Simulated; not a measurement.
Self-consistent Fermi level with native defects, at growth and after a quench. Inputs raised by 2 %, one at a time. Computed by a small Python program. Command: `OMP_NUM_THREADS=1 python calculate.py 3006228 3006229 out.jsonl scfermi sens`. One thread of a shared host (Intel(R) Xeon(R) Processor @ 2.30GHz), about 0.1 s of CPU time with the checks.

Energies are counted from the top of the valence band (VBM); when the gap shrinks with temperature the conduction band moves and the levels stay. The added dopant is taken as fully ionised. D and A draw on one reservoir with opposite signs, as the two vacancies of a compound do.

Inputs (values chosen for the exercise, with bands modelled on GaN): gap E_g at 300 K = 3.44 eV; slope -dE_g/dT above 300 K = 0.00072 eV/K; electron mass m_e = 0.196 m_0; valleys M_c = 1; hole mass m_h = 1.35 m_0; E_f of the neutral native donor D = 1.946 eV; E_f of the neutral native acceptor A = 3.687 eV; shift s of the chemical potential = -0.13 eV; site density N_s = 3.5e+22 cm^-3; dopant density N_X = 1.5e+19 cm^-3; growth temperature T_g = 1460 K; temperature of use T = 300 K.

Added shallow dopant: donor.

levels of D above the VBM, most positive state first (eV): [2.07, 2.09, 2.43]

levels of A above the VBM, (0/-1) first (eV): [1.17, 1.63]

Constants: m_0 = 9.1093837015e-31 kg; k_B = 1.380649e-23 J/K; h = 6.62607015e-34 J s; k_B = 8.617333262e-05 eV/K.

Method:
- E_f(D, 0) = input + s and E_f(A, 0) = input - s; E_f(q, E_F = 0) follows from the levels, eps(q/q-1) = E_f(q - 1) - E_f(q) at E_F = 0.
- E_g(T) = E_g - slope x max(0, T - 300 K).
- N_c = 2 M_c (2 pi m_e k_B T/h^2)^(3/2) and N_v = 2 (2 pi m_h k_B T/h^2)^(3/2), masses in units of m_0.
- At growth T = T_g.
- n = N_c F_1/2((E_F - E_g)/k_B T), p = N_v F_1/2(-E_F/k_B T).
- F_1/2(eta) = (2/sqrt(pi)) int_0^infinity sqrt(x)/(1 + exp(x - eta)) dx, by the trapezoid rule in t = sqrt(x) with step 0.02 up to t = 12 (for eta < -12 by exp(eta) - exp(2 eta)/2^(3/2)).
- In equilibrium c_q = N_s exp(-(E_f(q, 0) + q E_F)/k_B T).
- Net charge = p - n + sum q c_q + N_X; the log ratio is ln(positive charge/negative charge).
- E_F is the root of the log ratio, by 50 bisections between -0.5 eV and E_g + 0.5 eV.
- After a quench the totals of D and A stay as grown, and each is shared among its charge states with weights exp(-(E_f(q, 0) + q E_F)/k_B T).

Runs:
```
input moved                                   from        to  E_F at growth (eV)  total A (cm^-3)  E_F after the quench (eV)  n after the quench (cm^-3)
base run                                         -         -              2.5714       2.8537e+17                     3.5448                  1.4429e+19
E_f of the neutral native donor D (eV)       1.946   1.98492              2.5714       2.8529e+17                     3.5448                  1.4429e+19
E_f of the neutral native acceptor A (eV)    3.687   3.76074              2.5739       1.6530e+17                     3.5461                  1.4669e+19
dopant density N_X (cm^-3)                 1.5e+19  1.53e+19              2.5743       2.9868e+17                     3.5462                  1.4703e+19
growth temperature T_g (K)                    1460    1489.2              2.5460       2.4200e+17                     3.5452                  1.4516e+19
gap E_g at 300 K (eV)                         3.44    3.5088              2.6305       7.3009e+17                     3.6087                  1.3540e+19
site density N_s (cm^-3)                   3.5e+22  3.57e+22              2.5713       2.9057e+17                     3.5447                  1.4419e+19
electron mass m_e (m_0)                      0.196   0.19992              2.5672       2.6718e+17                     3.5427                  1.4466e+19
```

Exponents ln(y'/y) / ln(x'/x):
```
input                                 E_F at growth  total A  E_F after the quench  n after the quench
E_f of the neutral native donor D             0.000   -0.013                 0.000               0.001
E_f of the neutral native acceptor A          0.050  -27.573                 0.018               0.833
dopant density N_X                            0.056    2.303                 0.021               0.948
growth temperature T_g                       -0.500   -8.324                 0.007               0.303
gap E_g at 300 K                              1.148   47.438                 0.903              -3.213
site density N_s                             -0.002    0.913                -0.001              -0.036
electron mass m_e                            -0.081   -3.325                -0.030               0.127
```

To which inputs is each result most sensitive?

Among the inputs moved here: E_F at growth answers most in size to gap E_g at 300 K (exponent +1.148), next to growth temperature T_g (-0.500); its exponent is below 0.0005 for E_f of the neutral native donor D. total A answers most in size to gap E_g at 300 K (exponent +47.438), next to E_f of the neutral native acceptor A (-27.573). E_F after the quench answers most in size to gap E_g at 300 K (exponent +0.903), next to electron mass m_e (-0.030); its exponent is below 0.0005 for E_f of the neutral native donor D. n after the quench answers most in size to gap E_g at 300 K (exponent -3.213), next to dopant density N_X (+0.948).
